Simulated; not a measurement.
Changing the gap L: sublimation growth of silicon carbide: vapour species, transport through an inert gas, growth rate and heat balance. Computed by a small Python program. Command: `OMP_NUM_THREADS=1 python calculate.py 3120014 3120015 out.jsonl pvt sweep`. One thread of a shared host (Intel(R) Xeon(R) Processor @ 2.30GHz), about 0.01 s of CPU time with the checks.

One-dimensional transport from source to seed; both surfaces are in equilibrium with SiC and carbon. Silicon is in excess in the vapour, so the carbon flux sets the growth. Molar volume of SiC 12.47 cm^3/mol; masses 28.09, 68.18 and 52.11 g/mol for Si, Si2C and SiC2.

Inputs (values chosen for the exercise, of the order of those over SiC in contact with graphite): A(Si) = 12.81; B(Si) = 27490 K; A(Si2C) = 14.9; B(Si2C) = 34140 K; A(SiC2) = 15.16; B(SiC2) = 34130 K; seed temperature T = 2530 K; source less seed temperature = 29 K; inert gas pressure p = 2700 Pa; diffusivity at 273 K and 1e5 Pa = 0.15 cm^2/s; temperature exponent of D = 1.83; sticking coefficient alpha = 0.21; boule length = 1.8 cm.

Constants: k_B = 1.380649e-23 J/K; u = 1.6605390666e-27 kg; N_A = 6.02214076e+23 1/mol.

Method:
- log10(p_i/Pa) = A_i - B_i/T.
- D = D0 (T_m/273)^n (1e5/p) at the mean temperature T_m. Flux of species i: J_i = (p_source - p_seed)/(R_d + R_i), R_d = k_B T_m L/D, R_i = 2 sqrt(2 pi m_i k_B T_m)/alpha for the two surfaces. Growth rate = (J_Si2C + 2 J_SiC2) V_m/N_A.
- Excess silicon = (J_Si + 2 J_Si2C + J_SiC2)/(J_Si2C + 2 J_SiC2) - 1.

One run for each value:
```
gap L (cm)  growth rate (mm/h)  R_d/R_i for SiC2
0.05                     1.985              0.40
0.11                     1.482              0.89
0.23                     0.984              1.86
0.48                     0.579              3.88
1.00                     0.312              8.08
2.20                     0.151             17.78
4.70                     0.073             37.99
10.00                    0.035             80.83
```

Over the rows, growth rate (mm/h) falls from 1.98 to 0.0347 (exponent d ln y / d ln x -0.37 between the first rows and -0.98 between the last); R_d/R_i for SiC2 rises from 0.404 to 80.8 (exponent d ln y / d ln x about 1.0 throughout). At the high end the exponent of growth rate is -0.98, close to -1: diffusion through the gas.
